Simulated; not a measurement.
Interface traps by the conductance method, a continuum of levels: admittance against frequency.

MOS capacitor on an n-type substrate; psi is the band bending, negative in depletion; only majority carriers are counted. The traps exchange electrons with the conduction band; their admittance lies in parallel with Cd, and that pair in series with Cox and Rs. w = 2 pi f.

Cox = 3.9 eps0/EOT, LD = sqrt(eps0 eps_r Vt/(q Nd)), u = psi/Vt, Cd = (eps0 eps_r/(sqrt(2) LD)) |exp(u) - 1|/sqrt(exp(u) - u - 1); ns = Nd exp(u); tau = 1/(sn vth ns), Cit = q Dit (Dit per eV). With x = w tau: Gp/w = Cit ln(1 + x^2)/(2 x), Cp = Cd + Cit arctan(x)/x. Z = Rs + 1/(i w Cox) + 1/(Gp + i w Cp); the bridge reads 1/Z = Gm + i w Cm. Ignoring Rs: Gp/w = w Cox^2 Gm/[Gm^2 + w^2 (Cox - Cm)^2].

Parameters, values chosen for the exercise; band and dielectric values close to those of In0.53Ga0.47As: temperature T = 200 K; relative permittivity eps_r = 13.7; donor density Nd = 8.4e15 cm^-3; equivalent oxide thickness EOT = 9.5 nm; band bending psi ps = -0.062 V; capture cross-section for electrons sn = 1.4e-15 cm^2; thermal velocity vth = 4.8e7 cm/s; interface trap density Dit = 1.7e12 cm^-2 eV^-1; series resistance times area Rs = 0.0022 ohm cm^2.

Constants: q = 1.602176634e-19 C, kB = 1.380649e-23 J/K, Vt = kB T/q, eps0 = 8.8541878128e-14 F/cm where lengths are in cm. Results are converted to the units shown.

Admittance against frequency:
```
f (Hz)        x  Gp/w (nF/cm^2)  Cp (nF/cm^2)  Cm (nF/cm^2)  Gm/w (nF/cm^2)  extracted Gp/w (nF/cm^2)
66000   0.02682           3.651         403.0         191.1          0.8544                     3.799
1.4e5   0.05688           7.734         402.7         191.1           1.811                     8.048
3.2e5    0.1300           17.56         401.5         190.9           4.123                     18.27
7e5      0.2844           37.25         396.0         189.9           8.859                     38.75
1.5e6    0.6095           70.58         375.3         186.1           17.65                     73.38
3.3e6     1.341           104.5         319.6         174.0           30.26                     108.6
7.3e6     2.966           104.8         245.0         151.5           38.50                     109.6
1.6e7     6.501           78.92         190.1         127.6           36.73                     85.14
3.5e7     14.22           50.89         159.4         110.2           30.04                     61.03
7.7e7     31.29           29.98         144.0         99.57           25.93                     48.72
1.7e8     69.07           16.70         136.8         90.89           29.49                     51.82
```

Read the table: what changes, and by how much?

Gp/w goes from 3.65 through a maximum of 105 (at f = 7.3e6 Hz among the rows listed) to 16.7 nF/cm^2; the exact peak is 110 nF/cm^2 at 4.87e6 Hz. Cp falls from 403 towards Cd = 131 nF/cm^2 as the traps cease to follow. Among the rows the measured Gm/w is largest at 7.3e6 Hz. In the last row the extracted value is 3.10 times the true one: the loss in Rs grows with frequency and passes for traps.

Range of the model: In a narrow-gap semiconductor minority carriers respond as well once the bending nears the inversion point; they are left out.

A small program, about 0.01 s, one thread, Intel Xeon 2.30GHz (shared host): `OMP_NUM_THREADS=1 python calculate.py 2030031 2030032 out.jsonl`
